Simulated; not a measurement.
# Charge stability of a double quantum dot, constant-interaction model with a charge sensor: what changes with what

Capacitance matrix C = [[C1, -Cm], [-Cm, C2]], C1 = G1 + X1 + Cm + L1, C2 = G2 + X2 + Cm + L2. Gate charges n1 = (G1 V1 + X1 V2)/q, n2 = (X2 V1 + G2 V2)/q. The state (N1, N2) has U = (1/2) d^T E d with d = (N1 - n1, N2 - n2) and E = q^2 C^(-1). Leads at 0 V; no tunnel coupling, spin or level spacing. The sensor reads s1 <N1> + s2 <N2>.

Values chosen for this exercise:
- G1 = 10 aF (gate 1 to dot 1)
- G2 = 10 aF (gate 2 to dot 2)
- X1 = 2.7 aF (gate 2 to dot 1)
- X2 = 2.9 aF (gate 1 to dot 2)
- Cm = 18 aF (between the dots)
- L1 = 36 aF (dot 1 to leads and ground)
- L2 = 33 aF (dot 2 to leads and ground)
- s1 = 0.73 (sensor weight of dot 1)
- s2 = 0.18 (sensor weight of dot 2)
- T = 0.45 K (temperature)
- V2 = 16 mV (voltage of gate 2)

Constants: q = 1.602176634e-19 C, kB = 1.380649e-23 J/K, Vt = kB T/q. Results are converted to the units shown.

Each table varies one quantity; the others keep the values above.

## A scan of gate 1

Thermal means over all states within two electrons of the gate charges.

A scan of gate 1:
```
V1 (mV)   <N1>   <N2>  sensor  N1 of the ground state  N2 of the ground state
3.26     0.329  1.000   0.420                       0                       1
6.44     1.000  1.000   0.910                       1                       1
9.63     1.000  1.000   0.910                       1                       1
12.8     1.000  1.000   0.910                       1                       1
16       1.000  1.000   0.910                       1                       1
19.2     1.986  1.002   1.630                       2                       1
22.4     2.000  1.000   1.640                       2                       1
25.6     2.000  1.006   1.641                       2                       1
28.8     2.000  1.935   1.808                       2                       2
31.9     2.000  2.000   1.820                       2                       2
35.1     2.000  2.000   1.820                       2                       2
38.3     2.993  1.999   2.545                       3                       2
41.5     3.000  2.000   2.550                       3                       2
```

What does the comparison show?

The ground state changes 4 time(s) between the rows listed: (0,1) to (1,1); (1,1) to (2,1); (2,1) to (2,2); (2,2) to (3,2). Adding to dot 1 moves the sensor by s1 = 0.73, adding to dot 2 by s2 = 0.18, and a shift from dot 2 to dot 1 by 0.550. Far from triple points dot 1 gains an electron about every q/(G1 + X2 Cm/C2) = 14.8 mV.

## From two dots to one

The states (0,0), (1,0), (0,1) meet where E n = (EC1/2, EC2/2), and (1,1), (1,0), (0,1) where E n = (EC1/2 + ECm, EC2/2 + ECm); the gate voltages follow from n.

Results:
```
Cm (aF)  EC1 (meV)  ECm (meV)  ECm/EC1  separation of the triple points in n1 + n2
0.66         3.247    0.04602  0.01418                                     0.02717
3.1          3.105     0.1964  0.06327                                      0.1160
6.6          2.941     0.3698   0.1257                                      0.2183
14           2.696     0.6301   0.2337                                      0.3721
30           2.397     0.9474   0.3953                                      0.5594
65           2.119      1.242   0.5861                                      0.7334
140          1.924      1.449   0.7531                                      0.8556
300          1.810      1.570   0.8673                                      0.9270
640          1.750      1.633   0.9331                                      0.9644
```

Estimate the missing row, Cm = 1.4 aF.

Computed row:
```
Cm (aF)  EC1 (meV)  ECm (meV)  ECm/EC1  separation of the triple points in n1 + n2
1.4          3.201    0.09473  0.02960                                     0.05593
```

With this row back in the table: ECm/EC1 rises from 0.0142 to 0.933 (it equals Cm/C2), and the separation rises from 0.0272 to 0.964. Zero means a square lattice of independent dots; 1 means parallel lines one electron apart, as for a single large dot. EC1 falls from 3.25 to 1.75 meV.

A small program, about 0.01 s, one thread, Intel Xeon 2.30GHz (shared host): `OMP_NUM_THREADS=1 python calculate.py 2470112 2470113 out.jsonl`
